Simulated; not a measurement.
# Mobility limited by charged threading dislocations, step by step

A worked calculation. Computed by a small Python program that keeps every step. Command: `OMP_NUM_THREADS=1 python calculate.py 3002706 3002707 out.jsonl disl walk`. One thread of a shared host (Intel(R) Xeon(R) Processor @ 2.30GHz), about 0.01 s of CPU time with the checks. Intermediate numbers are printed to about 7 digits and carried at full precision; extremes and crossings named in words are read from the listed rows.

Parallel lines trap electrons, one site every c, and the current flows across them. Donors are taken as fully ionised and statistics as non-degenerate; SI units, mass times m_0.

Inputs (values chosen for the exercise, modelled on GaAs on silicon):

| quantity | value | unit |
|---|---|---|
| effective mass m | 0.069 | m_0 |
| permittivity eps | 12.9 | - |
| site spacing c along the line | 4 | angstrom |
| largest filling f_0 | 1 | - |
| acceptor level E_t below the band edge | 0.19 | eV |
| dislocation density N_dis | 2.3e+07 | 1/cm^2 |
| donor density N | 6.2e+16 | 1/cm^3 |
| lattice mobility at 300 K | 9100 | cm^2/(V s) |
| temperature T | 250 | K |

Band: parabolic. Filling of the line: given.

Constants: eps_0 = 8.8541878128e-12 F/m; k_B = 1.380649e-23 J/K; e = 1.602176634e-19 C; hbar = 1.054571817e-34 J s; m_0 = 9.1093837015e-31 kg.

## Line charge and screening

The filling is f = f_0; Read radius R = sqrt(f/(pi c N)). Free electrons n = N - f N_dis/c; screening length lambda = sqrt(eps eps_0 k_B T/(e^2 n)).

filling f = 1

Read radius R = 113.2920 nm

free electrons n = 6.142500e+16 1/cm^3

screening length lambda = 15.81240 nm

share of electrons trapped = 0.9274194 %

The depleted cylinders cover 0.93 % of the area; the mean distance between lines is 2090 nm. Caution: the potential of a line filled this far exceeds the acceptor depth E_t = 0.19 eV, so its own charge would keep f lower. Caution: the Read radius sqrt(f/(pi c N)) exceeds three screening lengths: the line potential is not weak, and the Born approximation overstates the scattering, possibly several times.

## Dislocation scattering

tau(k) = hbar^3 (eps eps_0)^2 c^2 (1 + 4 lambda^2 k^2)^(3/2)/(N_dis m e^4 f^2 lambda^4), k the wave number across the lines; mu_dis = (e/m) int x tau exp(-x) dx with x = hbar^2 k^2/(2 m k_B T), 160 Gauss-Legendre points in sqrt(x) from 0 to sqrt(32). Closed form for lambda k >> 1: mu = 30 sqrt(2 pi) (eps eps_0)^2 c^2 (k_B T)^(3/2)/(N_dis e^3 f^2 lambda sqrt(m)).

tau at x = 1 = 1040.766 fs

dislocation mobility = 86193.00 cm^2/(V s)

closed form = 84882.28 cm^2/(V s)

The closed form is 98.5 % of the integral.

## Total mobility

Other processes: Brooks-Herring mobility of a classical gas, mu_I = 128 sqrt(2 pi) (eps eps_0)^2 (k_B T)^(3/2)/(N e^3 sqrt(m) [ln(1 + b) - b/(1 + b)]), b = 24 m k_B T lambda^2/hbar^2; lattice mobility times (T/300 K)^(-2); Matthiessen's rule.

impurity mobility = 35128.91 cm^2/(V s)

lattice mobility = 13104 cm^2/(V s)

total mobility = 8592.466 cm^2/(V s)

resistivity = 0.01182569 ohm cm

Dislocations hold 10 % of 1/mu, impurities 24 % and the lattice 66 %. Dislocation and lattice-plus-impurity scattering would be equal at N_dis = 2.1e8 per cm^2 if n and f stayed as they are.

Checks made by the program: relaxation time against the angular integral of the screened line potential (relative difference below 1e-10).
